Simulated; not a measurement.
From one set of inputs to another, one input at a time: X-ray photoelectron analysis of a thin oxide on a semiconductor: attenuation lengths, thickness, angle series and band offsets. Computed by a small Python program. Command: `OMP_NUM_THREADS=1 python calculate.py 3111103 3111104 out.jsonl xps ladder`. One thread of a shared host (Intel(R) Xeon(R) Processor @ 2.30GHz), about 0.01 s of CPU time with the checks.

The same element is seen in the oxide and in the substrate, at nearly the same kinetic energy; films are flat and uniform, and the work function is ignored.

The inputs printed are set A. Set A is modelled on SiO2 on silicon; the values taken over come from a set modelled on SiO2 on 4H-SiC. Inputs not listed in the table keep their values of set A, so the rows need not describe a real material.

Inputs (values chosen for the exercise, modelled on SiO2 on silicon): photon energy = 1486.6 eV; binding energy of the core level = 99.4 eV; oxide density = 2.21 g/cm^3; oxide formula mass = 60.08 g/mol; valence electrons per oxide formula = 16; oxide gap = 9 eV; substrate density = 2.33 g/cm^3; substrate formula mass = 28.09 g/mol; valence electrons per substrate formula = 4; substrate gap = 1.12 eV; oxide thickness d = 3.5 nm; emission angle from the normal = 55 degrees; attenuation length over inelastic mean free path = 0.92; carbon overlayer = 0.94 nm; counts in the two peaks together = 10000.

Method:
- TPP-2M: lambda = E/(E_p^2 [b ln(c E) - C/E + D/E^2]) in angstrom, E_p = 28.8 sqrt(N_v rho/M), b = -0.10 + 0.944/sqrt(E_p^2 + E_g^2) + 0.069 rho^0.1, c = 0.191/sqrt(rho), U = N_v rho/M, C = 1.97 - 0.91 U, D = 53.4 - 20.8 U, with E = photon energy less binding energy in eV.
- Attenuation length L = factor x lambda.
- R_0 = (rho_o/M_o) L_o/((rho_s/M_s) L_s); peak ratio R = I_ox/I_sub = R_0 [exp(d/(L_o cos theta)) - 1]; hence d = L_o cos theta ln(1 + R/R_0). A carbon layer weakens both peaks alike, by exp(-d_C/(L_o cos theta)) if its L is taken equal to L_o. This R_0 leaves out intrinsic losses from the substrate peak, so calibrated values can be larger.
- With x = d/(L_o cos theta): d ln d/d ln R = (1 - exp(-x))/x = -d ln d/d ln R_0; counting error of R = 1/sqrt(N f (1 - f)), f the oxide share, which times the sensitivity gives that of d; an angle error adds tan(theta) d theta; d is proportional to L_o at fixed R_0. Assumed errors: 5 % in R_0, 1 degree, 5 % in L_o.

Each row keeps all changes above it:
```
input moved                                        from     to  ratio R  L in the oxide (nm)  counting error of d (%)
set A                                                 -      -    2.508                3.585                    1.064
oxide density (g/cm^3)                             2.21    2.2    2.494                3.589                    1.064
oxide thickness d (nm)                              3.5    1.3    0.491                3.589                    1.578
counts in the two peaks together                  10000  60000    0.491                3.589                    0.644
emission angle from the normal (degrees)             55     15    0.254                3.589                    0.847
attenuation length over inelastic mean free path   0.92   0.89    0.264                3.472                    0.833
oxide gap (eV)                                        9   8.97    0.264                3.468                    0.832
```

Which inputs carry the difference?

Ratio R goes from 2.51 to 0.264, a factor 0.105 in all. The largest single move comes from oxide thickness d (a factor 0.197). L in the oxide goes from 3.59 to 3.47, a factor 0.967 in all. The largest single move comes from attenuation length over inelastic mean free path (a factor 0.967). Counting error of d goes from 1.06 to 0.832, a factor 0.782 in all. The largest single move comes from counts in the two peaks together (a factor 0.408), and oxide thickness d works against it (a factor 1.48). The single moves hold for this order of the switches; the total does not depend on the order.

Extremes, crossings and ranges named in words are read from the listed rows.
